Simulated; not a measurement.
# Ellingham lines: oxide stability, oxygen pressures, gas ratios and reactions at interfaces, step by step

A worked calculation. Computed by a small Python program that keeps every step. Command: `OMP_NUM_THREADS=1 python calculate.py 3021962 3021963 out.jsonl elling walk`. One thread of a shared host (Intel(R) Xeon(R) Processor @ 2.30GHz), about 0.01 s of CPU time with the checks. Intermediate numbers are printed to about 7 digits and carried at full precision; extremes and crossings named in words are read from the listed rows.

dG = dH - T dS with constant dH and dS, pure solids at unit activity unless said otherwise, pressures in bar. The gas reaction is 2 H2 + O2 -> 2 H2O. Melting, changes of phase, lower oxides and carbides, which would bend or add lines, are left out.

Inputs (values chosen for the exercise, modelled on TiO2 (oxide 1) and SiO2 (oxide 2)): dH of oxide 1 = -937.7 kJ/mol O2; dS of oxide 1 = -176 J/(mol K); dH of oxide 2 = -898.2 kJ/mol O2; dS of oxide 2 = -176 J/(mol K); dH of the gas reaction = -492 kJ/mol O2; dS of the gas reaction = -110 J/(mol K); metal atoms per O2 in oxide 1, n = 1; activity of metal 1 in an alloy = 0.34; temperature T = 1100 K; gas ratio supplied, reducing over oxidising = 21; dH of 2 C + O2 -> 2 CO = -223 kJ/mol O2; dS of 2 C + O2 -> 2 CO = 175 J/(mol K).

Reactions per mole of O2: Ti + O2 -> oxide 1; Si + O2 -> oxide 2. Gas buffer: H2/H2O.

Constants: R = 8.314462618 J/(mol K).

## Free energies and dissociation pressures

dG = dH - T dS; metal and oxide coexist at log10 p(O2) = dG/(R T ln 10).

dG of oxide 1 = -744.1 kJ/mol O2

dG of oxide 2 = -704.6 kJ/mol O2

log10 p(O2) of oxide 1 = -35.33367

log10 p(O2) of oxide 2 = -33.45801

Oxide 1 lies lower, so its metal takes oxygen from the other oxide. Such pressures are far below any vacuum and are set only by buffers.

## Displacement at an interface

Metal 2 + oxide 1 -> metal 1 + oxide 2 has dG_x = dG_2 - dG_1 per mole of O2 moved. With metal 1 dissolved at activity a the reaction gains n R T ln a; it is at equilibrium for log10 a* = -dG_x/(n R T ln 10). The lines cross at T_x = (dH_2 - dH_1)/(dS_2 - dS_1).

dG_x, pure metals = 39.5 kJ/mol O2

dG_x at the activity a = 29.63331 kJ/mol O2

log10 a* = -1.875662

Crossing temperature T_x: none between 300 and 2500 K

Oxide 1 is stable against metal 2, which can dissolve metal 1 only up to the activity 10^-1.9. Compounds of the two metals and mixed oxides are left out and can change the verdict.

## The gas buffer

log10 p(O2) of the gas = dG_gas/(R T ln 10) - 2 log10(ratio); an oxide is in equilibrium with the ratio log10 r* = (dG_gas - dG_oxide)/(2 R T ln 10).

dG of the gas reaction = -371 kJ/mol O2

log10 p(O2) of the gas = -20.26141

log10 r* of oxide 1 = 8.858347

log10 r* of oxide 2 = 7.920516

The gas oxidises both metals. The window for selective oxidation is 0.94 decades of the ratio wide.

## Temperature at which the supplied gas reduces oxide 1; reduction by carbon

With r* the gas ratio in equilibrium with oxide 1 (a higher ratio reduces it), r* = ratio at T_r = (dH_gas - dH_1)/(dS_gas - dS_1 + 2 R ln ratio), given only if between 300 and 2500 K. Carbon reduces oxide 1 at 1 bar of CO above T_C = (dH_C - dH_1)/(dS_C - dS_1); log10 p(CO) at T = (dG_1 - dG_C)/(2 R T ln 10).

T_r: none between 300 and 2500 K

T_C = 2036.182 K

log10 p(CO) = -7.801803

The CO line falls with T because the reaction makes gas, while oxide lines rise, so they cross. Pumping CO down to 1e-6 bar lowers T_C to 1231 K. Caution: T_C lies far above the range where constant dH and dS hold.

## The diagram

dG = dH - T dS for each reaction; the gas line is dG_gas - 2 R T ln(ratio), that is R T ln p(O2) of the supplied gas; the ratio in equilibrium with an oxide is log10 r* = (dG_gas - dG_oxide)/(2 R T ln 10).

Lines (kJ/mol O2):
```
T (K)  oxide 1  oxide 2  supplied gas  log10 r* 1  log10 r* 2
500     -849.7   -810.2     -462.3136    21.55682    19.49359
650     -823.3   -783.8     -453.4076    16.18439    14.59729
800     -796.9   -757.4     -444.5017    12.82662    11.53710
950     -770.5   -731.0     -435.5958    10.52920     9.44329
1100    -744.1   -704.6     -426.6898     8.85835     7.92052
1250    -717.7   -678.2     -417.7839     7.58850     6.76321
1400    -691.3   -651.8     -408.8780     6.59076     5.85390
1600    -656.1   -616.6     -397.0034     5.55145     4.90670
```

Oxide 1 is stable in the supplied gas at all these T. Oxide 2 is stable in the supplied gas at all these T. The gap of log10 r* between the oxides goes from 2.1 to 0.6 decades: it is the difference in dG over 2 R T ln 10.

Checks made by the program: the equilibrium ratio against the equilibrium constant of the reduction (relative difference below 1e-10).
